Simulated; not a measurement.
Capacitances from the charging energies.

Question. A double dot with total capacitances C1, C2 and mutual capacitance Cm has EC1 = q^2 C2/(C1 C2 - Cm^2), EC2 = q^2 C1/(C1 C2 - Cm^2), ECm = q^2 Cm/(C1 C2 - Cm^2). Find C1, C2 and Cm.

Constants: q = 1.602176634e-19 C. Results are converted to the units shown.

EC1, EC2 and ECm (meV): [12.693699, 14.605579, 1.9277549]

Solution. The capacitance matrix is q^2 times the inverse of the energy matrix.

C1 = 12.9 aF
C2 = 11.2 aF
Cm = 1.70 aF

A small program, about 0.01 s, one thread, Intel Xeon 2.30GHz (shared host): `OMP_NUM_THREADS=1 python calculate.py 2470041 2470042 out.jsonl`
